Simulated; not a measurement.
# Changing the temperature T

Model: silicon, its oxide and volatile SiO: active and passive oxidation, oxide removal in vacuum and hydrogen. Computed by a small Python program. Command: `OMP_NUM_THREADS=1 python calculate.py 3018941 3018942 out.jsonl sioeq sweep`. One thread of a shared host (Intel(R) Xeon(R) Processor @ 2.30GHz), about 0.01 s of CPU time with the checks.

Ideal gases, pure solids, standard pressure 1e5 Pa; N_Si = 49.9 atoms/nm^3, N_ox = 22.1 SiO2/nm^3, masses SiO 44.085 u and O2 31.998 u.

Inputs (values chosen for the exercise, modelled on the Si-O-H system):
```
quantity                                            value       unit
dH of Si + SiO2 -> 2 SiO(g)                         697.6     kJ/mol
dS of Si + SiO2 -> 2 SiO(g)                           330  J/(mol K)
total pressure p                                    10000         Pa
oxidant fraction y                                  0.013        ppm
gas diffusivity of the oxidant at 273 K and 1e5 Pa   0.21     cm^2/s
diffusivity ratio D(SiO)/D(oxidant)                  0.56          -
boundary layer delta                                    1         cm
oxide thickness d                                    0.88         nm
evaporation coefficient alpha of SiO                0.021          -
```

Ambient: O2 in an inert gas.

Constants: R = 8.314462618 J/(mol K); u = 1.6605390666e-27 kg; k_B = 1.380649e-23 J/K.

Method:
- At the Si/SiO2 contact p_eq(SiO) = 1e5 Pa x exp[-(dH - T dS)/(2 R T)]. Free evaporation: flux = alpha p_eq/sqrt(2 pi M k_B T); two SiO remove one SiO2, so the oxide thins at flux/(2 N_ox).
- Wagner's model: across one boundary layer the oxidant flows in and SiO out, 2 Si + O2 -> 2 SiO, so p_SiO(surface) = 2 p_ox/ratio of diffusivities. Oxide forms when this reaches p_eq: p_c = (1/2) [D(SiO)/D(ox)] p_eq. D = D0 (T/273)^1.75 (1e5/p); etch rate when active = 2 D p_ox/(delta k_B T N_Si). The oxidant pressure at the surface is taken as zero.
- p_ox = y p.
- The net loss of SiO is the evaporation flux alpha p_eq/sqrt(2 pi M k_B T) in series with diffusion, D(SiO) p_eq/(delta k_B T) with D(SiO) = ratio x D0 (T/273)^1.75 (1e5/p), less the oxidant supply, p_ox/p_c times that diffusion flux; time = 2 N_ox d/flux; none if the net flux is not positive (shown as 0).

One run for each value; columns: (1) temperature T (K); (2) critical pressure p_c (Pa); (3) time to remove the oxide in vacuum (s); (4) etch rate at min(p_ox, p_c) (nm/min); (5) p_ox/p_c; (6) bake time (s):
```
(1)          (2)         (3)        (4)         (5)         (6)
1000  7.0246e-06  5.8834e+03  0.0002492  1.8507e+01           0
1060  7.5490e-05  5.6365e+02  0.0027977  1.7221e+00           0
1120  6.2902e-04  6.9533e+01  0.0050210  2.0667e-01  2.5381e+03
1180  4.2248e-03  1.0626e+01  0.0052214  3.0771e-02  2.9570e+02
1240  2.3599e-02  1.9501e+00  0.0054193  5.5087e-03  4.9776e+01
1310  1.4388e-01  3.2876e-01  0.0056471  9.0352e-04  7.8189e+00
1370  5.8493e-01  8.2700e-02  0.0058400  2.2225e-04  1.8630e+00
1430  2.1139e+00  2.3379e-02  0.0060308  6.1498e-05  5.0032e-01
1490  6.8886e+00  7.3233e-03  0.0062196  1.8872e-05  1.4923e-01
1550  2.0486e+01  2.5116e-03  0.0064065  6.3458e-06  4.8837e-02
```

Over the rows, critical pressure p_c (Pa) rises from 7.02e-6 to 20.5 (exponent d ln y / d ln x 41 between the first rows and 28 between the last); time to remove the oxide in vacuum (s) falls from 5880 to 0.00251 (exponent d ln y / d ln x -40 between the first rows and -27 between the last). p_c follows p_eq(SiO) with half the reaction enthalpy. A bake time of 0 marks rows where oxide already present stays; the etch rate rises with p_c while p_ox/p_c > 1 and is set by the supply below that.

Caution (all rows): real oxides go by voids that nucleate and spread, which takes longer than uniform thinning. Caution (rows 1060): near the boundary oxide covers the surface in patches, and roughening and pitting are worst.
